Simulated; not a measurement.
Inside a calculation. Method: Pariser-Parr-Pople SCF with singles CI, for the molecule O=Cc1ccccc[cH+]1 (SMILES; centres numbered as the heavy atoms are written). Computed by a small Python program that keeps every step. Settings: charge = 1, gamma = Ohno, start = huckel, damping = 0, iteration cap = 62, excitations kept = 9. Command: `OMP_NUM_THREADS=1 python calculate.py 22085 22086 out.jsonl` (the two numbers bound the seeds that draw the settings). One thread of a shared host (Intel(R) Xeon(R) Processor @ 2.60GHz), about 0.03 s of CPU time with the checks. Later iterations appear only in the table of the cycle.

## PPP integrals

Centres (angstrom, eV; a flat drawing with bonds scaled to 1.40 angstrom):
```
centre          x          y  core charge z          W   gamma_rr
1O      -3.123000   0.451000              1  17.700000  15.200000
2C      -2.191000  -0.593000              1  11.160000  11.130000
3C      -0.820000  -0.308000              1  11.160000  11.130000
4C       0.031000  -1.419000              1  11.160000  11.130000
5C       1.431000  -1.446000              1  11.160000  11.130000
6C       2.325000  -0.369000              1  11.160000  11.130000
7C       2.040000   1.002000              1  11.160000  11.130000
8C       0.790000   1.633000              1  11.160000  11.130000
9C      -0.483000   1.050000              1  11.160000  11.130000
```

Resonance integrals (eV):
```
i  j       beta
1  2  -2.510000
2  3  -2.390000
3  4  -2.390000
4  5  -2.390000
5  6  -2.390000
6  7  -2.390000
7  8  -2.390000
8  9  -2.390000
9  3  -2.390000
```

Ohno: gamma = 14.399645/sqrt(R^2 + a^2), a = 2 x 14.399645/(gamma_rr + gamma_ss); H_rr = -W_r - sum_(s != r) z_s gamma_rs; H_rs = beta for bonds.

repulsion gamma_rs (eV):
```
           1O         2C         3C         4C         5C         6C         7C         8C
1O  15.200000   8.106952   5.413152   3.763282   2.849662   2.563633   2.713702   3.403016
2C   8.106952  11.130000   7.552962   5.331960   3.655117   3.061796   3.061730   3.655713
3C   5.413152   7.552962  11.130000   7.555399   5.079664   4.233618   4.233444   5.080443
4C   3.763282   5.331960   7.555399  11.130000   7.553104   5.078751   4.233147   4.234343
5C   2.849662   3.655117   5.079664   7.553104  11.130000   7.554730   5.079178   4.234282
6C   2.563633   3.061796   4.233618   5.078751   7.554730  11.130000   7.552962   5.078974
7C   2.713702   3.061730   4.233444   4.233147   5.079178   7.552962  11.130000   7.553175
8C   3.403016   3.655713   5.080443   4.234343   4.234282   5.078974   7.553175  11.130000
9C   4.931859   5.333001   7.556219   5.080261   4.233862   4.232945   5.077836   7.553428

           9C
1O   4.931859
2C   5.333001
3C   7.556219
4C   5.080261
5C   4.233862
6C   4.232945
7C   5.077836
8C   7.553428
9C  11.130000
```

core matrix H (eV):
```
            1O          2C          3C          4C          5C          6C          7C          8C
1O  -51.445258   -2.510000    0.000000    0.000000    0.000000    0.000000    0.000000    0.000000
2C   -2.510000  -50.919230   -2.390000    0.000000    0.000000    0.000000    0.000000    0.000000
3C    0.000000   -2.390000  -57.864901   -2.390000    0.000000    0.000000    0.000000    0.000000
4C    0.000000    0.000000   -2.390000  -53.990247   -2.390000    0.000000    0.000000    0.000000
5C    0.000000    0.000000    0.000000   -2.390000  -51.399599   -2.390000    0.000000    0.000000
6C    0.000000    0.000000    0.000000    0.000000   -2.390000  -50.517409   -2.390000    0.000000
7C    0.000000    0.000000    0.000000    0.000000    0.000000   -2.390000  -50.665173   -2.390000
8C    0.000000    0.000000    0.000000    0.000000    0.000000    0.000000   -2.390000  -51.953373
9C    0.000000    0.000000   -2.390000    0.000000    0.000000    0.000000    0.000000   -2.390000

            9C
1O    0.000000
2C    0.000000
3C   -2.390000
4C    0.000000
5C    0.000000
6C    0.000000
7C    0.000000
8C   -2.390000
9C  -55.159411
```

## Starting guess

pi electrons, sum of z_r less the charge = 8

Orbitals of the Hueckel matrix of the beta values.

P at the start:
```
           1O         2C         3C         4C         5C         6C         7C         8C
1O   0.908787   0.898998   0.103985  -0.228432  -0.114567   0.145009   0.145009  -0.114567
2C   0.898998   1.007800   0.420996  -0.010076  -0.079435   0.028987   0.028987  -0.079435
3C   0.103985   0.420996   0.878442   0.581463   0.139230  -0.202738  -0.202738   0.139230
4C  -0.228432  -0.010076   0.581463   0.863166   0.664640   0.147595  -0.240090  -0.206480
5C  -0.114567  -0.079435   0.139230   0.664640   0.871531   0.627288   0.143853  -0.214737
6C   0.145009   0.028987  -0.202738   0.147595   0.627288   0.867789   0.652640   0.143853
7C   0.145009   0.028987  -0.202738  -0.240090   0.143853   0.652640   0.867789   0.627288
8C  -0.114567  -0.079435   0.139230  -0.206480  -0.214737   0.143853   0.627288   0.871531
9C  -0.228432  -0.010076   0.581463   0.164583  -0.206480  -0.240090   0.147595   0.664640

           9C
1O  -0.228432
2C  -0.010076
3C   0.581463
4C   0.164583
5C  -0.206480
6C  -0.240090
7C   0.147595
8C   0.664640
9C   0.863166
```

## Iteration 1: Fock matrix

F_rr = H_rr + P_rr gamma_rr / 2 + sum_(s != r) P_ss gamma_rs; F_rs = H_rs - P_rs gamma_rs / 2; E = tr P (H + F) / 2 + core repulsion sum_(r<s) z_r z_s gamma_rs.

F (eV):
```
            1O          2C          3C          4C          5C          6C          7C          8C
1O  -14.078788   -6.154069   -0.281442    0.429828    0.163238   -0.185875   -0.196756    0.194936
2C   -6.154069  -10.417320   -3.979883    0.026862    0.145172   -0.044377   -0.044376    0.145195
3C   -0.281442   -3.979883  -11.198792   -4.586592   -0.353621    0.429157    0.429139   -0.353676
4C    0.429828    0.026862   -4.586592  -11.017184   -4.900047   -0.374799    0.508167    0.437153
5C    0.163238    0.145172   -0.353621   -4.900047  -10.985998   -4.759494   -0.365327    0.454629
6C   -0.185875   -0.044377    0.429157   -0.374799   -4.759494  -10.951126   -4.854683   -0.365313
7C   -0.196756   -0.044376    0.429139    0.508167   -0.365327   -4.854683  -10.964522   -4.759007
8C    0.194936    0.145195   -0.353676    0.437153    0.454629   -0.365313   -4.759007  -11.036439
9C    0.563298    0.026867   -4.586831   -0.418061    0.437103    0.508143   -0.374732   -4.900154

            9C
1O    0.563298
2C    0.026867
3C   -4.586831
4C   -0.418061
5C    0.437103
6C    0.508143
7C   -0.374732
8C   -4.900154
9C  -11.123698
```

pi energy = -115.686868 eV

## Iteration 1: orbitals and new P

Diagonalise F (the basis is taken as orthonormal) and form P = 2 sum c c over the lowest orbitals.

orbital energies (eV): [-20.853030, -19.364756, -17.724231, -17.274599, -8.409271, -7.504163, -5.244425, -2.996046, -2.403347]

P after iteration 1:
```
           1O         2C         3C         4C         5C         6C         7C         8C
1O   1.235261   0.900588   0.083089  -0.198368  -0.087496   0.115628   0.120081  -0.086100
2C   0.900588   0.751400   0.347204   0.046752  -0.034760  -0.017281  -0.011422  -0.026813
3C   0.083089   0.347204   0.882075   0.599364   0.148279  -0.215723  -0.218216   0.144999
4C  -0.198368   0.046752   0.599364   0.846253   0.654652   0.163677  -0.224155  -0.223839
5C  -0.087496  -0.034760   0.148279   0.654652   0.861288   0.632294   0.156084  -0.220676
6C   0.115628  -0.017281  -0.215723   0.163677   0.632294   0.852849   0.645250   0.158269
7C   0.120081  -0.011422  -0.218216  -0.224155   0.156084   0.645250   0.855978   0.633249
8C  -0.086100  -0.026813   0.144999  -0.223839  -0.220676   0.158269   0.633249   0.860246
9C  -0.210907   0.045244   0.601860   0.140997  -0.220191  -0.223961   0.158522   0.653036

           9C
1O  -0.210907
2C   0.045244
3C   0.601860
4C   0.140997
5C  -0.220191
6C  -0.223961
7C   0.158522
8C   0.653036
9C   0.854650
```

## Iteration 2: Fock matrix

As before.

F (eV):
```
            1O         2C          3C          4C          5C          6C          7C          8C
1O  -13.900130  -6.160512   -0.224886    0.373258    0.124667   -0.148214   -0.162933    0.146500
2C   -6.160512  -9.466230   -3.701210   -0.124641    0.063526    0.026455    0.017485    0.049010
3C   -0.224886  -3.701210  -11.762645   -4.654218   -0.376604    0.456644    0.461902   -0.368330
4C    0.373258  -0.124641   -4.654218  -11.516644   -4.862326   -0.415638    0.474440    0.473906
5C    0.124667   0.063526   -0.376604   -4.862326  -11.415816   -4.778405   -0.396389    0.467201
6C   -0.148214   0.026455    0.456644   -0.415638   -4.778405  -11.312818   -4.826776   -0.401922
7C   -0.162933   0.017485    0.461902    0.474440   -0.396389   -4.826776  -11.278880   -4.781521
8C    0.146500   0.049010   -0.368330    0.473906    0.467201   -0.401922   -4.781521  -11.251509
9C    0.520082  -0.120642   -4.663894   -0.358151    0.466129    0.474008   -0.402475   -4.856332

            9C
1O    0.520082
2C   -0.120642
3C   -4.663894
4C   -0.358151
5C    0.466129
6C    0.474008
7C   -0.402475
8C   -4.856332
9C  -11.238636
```

pi energy = -116.512826 eV

## Iteration 2: orbitals and new P

As before.

orbital energies (eV): [-21.138361, -19.227678, -18.055805, -17.379462, -8.426592, -7.865778, -5.031883, -3.366005, -2.651746]

P after iteration 2:
```
           1O         2C         3C         4C         5C         6C         7C         8C
1O   1.301774   0.892887   0.074811  -0.182327  -0.075147   0.104294   0.105570  -0.079023
2C   0.892887   0.692561   0.318862   0.050409  -0.028262  -0.020264  -0.012675  -0.016781
3C   0.074811   0.318862   0.905696   0.610072   0.138067  -0.224020  -0.216288   0.151463
4C  -0.182327   0.050409   0.610072   0.850955   0.651054   0.165185  -0.221307  -0.229158
5C  -0.075147  -0.028262   0.138067   0.651054   0.861740   0.635925   0.159405  -0.221712
6C   0.104294  -0.020264  -0.224020   0.165185   0.635925   0.848355   0.640754   0.164340
7C   0.105570  -0.012675  -0.216288  -0.221307   0.159405   0.640754   0.850807   0.637139
8C  -0.079023  -0.016781   0.151463  -0.229158  -0.221712   0.164340   0.637139   0.852678
9C  -0.197312   0.048671   0.610476   0.131020  -0.229212  -0.215106   0.169575   0.643588

           9C
1O  -0.197312
2C   0.048671
3C   0.610476
4C   0.131020
5C  -0.229212
6C  -0.215106
7C   0.169575
8C   0.643588
9C   0.835434
```

## Convergence

Stop when output and input P, before any damping, agree to 1e-7.

Course of the cycle:
```
iteration         E (eV)  largest |P(out) - P(in)|
1          -115.68686788                  3.26e-01
2          -116.51282618                  6.65e-02
3          -116.57417267                  2.01e-02
4          -116.58324929                  7.11e-03
5          -116.58522216                  4.03e-03
6          -116.58582278                  2.44e-03
7          -116.58605315                  1.56e-03
8          -116.58615251                  1.03e-03
9          -116.58619758                  6.86e-04
10         -116.58621843                  4.63e-04
11         -116.58622816                  3.14e-04
...                  ...                       ...
23         -116.58623673                  3.34e-06
24         -116.58623673                  2.29e-06
25         -116.58623673                  1.57e-06
26         -116.58623673                  1.07e-06
27         -116.58623673                  7.36e-07
28         -116.58623673                  5.04e-07
29         -116.58623673                  3.46e-07
30         -116.58623673                  2.37e-07
31         -116.58623673                  1.62e-07
32         -116.58623673                  1.11e-07
33         -116.58623673                  7.63e-08
```

Converged in 33 iterations.

## Converged orbitals

Charges are z - P_rr.

orbital energies (eV): [-21.204014, -19.167798, -18.140011, -17.341743, -8.434588, -7.965913, -4.960198, -3.491493, -2.670390]

coefficients:
```
         MO1        MO2        MO3        MO4        MO5        MO6        MO7        MO8
1O  0.156428   0.463425  -0.012865   0.654116  -0.292398   0.020063  -0.421360   0.015969
2C  0.222402   0.413382  -0.020317   0.333863   0.193711  -0.003359   0.589154  -0.025216
3C  0.478204   0.365135  -0.026168  -0.325231   0.484479  -0.030720   0.073818   0.013349
4C  0.396422   0.101696   0.409455  -0.290245  -0.229278  -0.510698  -0.297888  -0.232925
5C  0.340539  -0.209834   0.522435   0.027004  -0.396893   0.276064   0.348305   0.415653
6C  0.306192  -0.423804   0.235238   0.305490   0.360524   0.381280  -0.171298  -0.519881
7C  0.300148  -0.432704  -0.232344   0.303504   0.283189  -0.447725  -0.131835   0.522233
8C  0.322005  -0.233479  -0.521258   0.022774  -0.447819  -0.181145   0.335943  -0.419537
9C  0.369787   0.072814  -0.420851  -0.289765  -0.146467   0.531952  -0.316653   0.229988

          MO9
1O   0.262746
2C  -0.531509
3C   0.538746
4C  -0.352476
5C   0.196254
6C  -0.054821
7C  -0.076289
8C   0.217596
9C  -0.373212
```

pi charges: 1O -0.334532, 2C 0.335550, 3C 0.063076, 4C 0.161224, 5C 0.132671, 6C 0.155952, 7C 0.153161, 8C 0.139144, 9C 0.193754

## Singles CI, singlets

Over the 9 single excitations with the smallest orbital gaps: A = (e_a - e_i) delta + 2 (ia|jb) - (ij|ab), with (pq|rs) = sum c_mp c_mq gamma_mn c_nr c_ns. f = 2/3 w |mu|^2 in atomic units, mu = sqrt2 sum c_ia sum_m c_mi c_ma R_m.

singlet CI matrix (eV):
```
           4>5        4>6        3>5        3>6        2>5        2>6        4>7        1>5
4>5   4.906687   0.088192  -0.088299   0.810294   0.237745  -0.010108  -0.311771   0.242110
4>6   0.088192   5.305970  -0.855442  -0.007116   0.049281   0.327366   0.204315   0.014305
3>5  -0.088299  -0.855442   5.322018  -0.006640  -0.064163   0.819280  -0.141969  -0.001240
3>6   0.810294  -0.007116  -0.006640   5.569372  -0.820915  -0.006634  -0.324225  -0.182621
2>5   0.237745   0.049281  -0.064163  -0.820915   6.418927  -0.028033  -0.125125   0.082277
2>6  -0.010108   0.327366   0.819280  -0.006634  -0.028033   6.650181   0.000251   0.005646
4>7  -0.311771   0.204315  -0.141969  -0.324225  -0.125125   0.000251   7.657872   0.200324
1>5   0.242110   0.014305  -0.001240  -0.182621   0.082277   0.005646   0.200324   7.701281
3>7  -0.006196   0.237320   0.226736  -0.006141   0.000693  -0.108761  -0.053683   0.031352

           3>7
4>5  -0.006196
4>6   0.237320
3>5   0.226736
3>6  -0.006141
2>5   0.000693
2>6  -0.108761
4>7  -0.053683
1>5   0.031352
3>7   8.537036
```

singlet excitation energies (eV): [4.135884, 4.158925, 5.615428, 6.080676, 6.907967, 7.050476, 7.581177, 7.971013, 8.567797]

oscillator strengths: [0.080967, 0.002167, 0.790749, 0.626581, 0.814693, 0.877942, 0.074407, 0.194944, 0.044611]

## Singles CI, triplets

Over the 9 single excitations with the smallest orbital gaps: A = (e_a - e_i) delta - (ij|ab), with (pq|rs) = sum c_mp c_mq gamma_mn c_nr c_ns.

triplet CI matrix (eV):
```
           4>5        4>6        3>5        3>6        2>5        2>6        4>7        1>5
4>5   3.426248   0.052249  -0.026422   0.046637   0.503851   0.058968  -1.056198   0.294671
4>6   0.052249   4.358073   0.046637  -0.033278   0.058968   1.114398   0.160427   0.027785
3>5  -0.026422   0.046637   3.643546  -0.010201  -0.013501   0.033048   0.032548   0.017187
3>6   0.046637  -0.033278  -0.010201   3.767515   0.033048  -0.036212   0.242144  -0.167790
2>5   0.503851   0.058968  -0.013501   0.033048   5.049425   0.030385  -1.206389   0.033303
2>6   0.058968   1.114398   0.033048  -0.036212   0.030385   5.769822   0.136067   0.008458
4>7  -1.056198   0.160427   0.032548   0.242144  -1.206389   0.136067   6.001199   0.087933
1>5   0.294671   0.027785   0.017187  -0.167790   0.033303   0.008458   0.087933   6.675939
3>7   0.032548   0.242144   0.732423  -0.038372   0.048188   0.145084  -0.009638   0.035881

           3>7
4>5   0.032548
4>6   0.242144
3>5   0.732423
3>6  -0.038372
2>5   0.048188
2>6   0.145084
4>7  -0.009638
1>5   0.035881
3>7   7.941373
```

triplet excitation energies (eV): [2.987035, 3.521682, 3.712502, 3.755936, 4.292159, 6.343249, 6.709063, 7.204364, 8.107150]
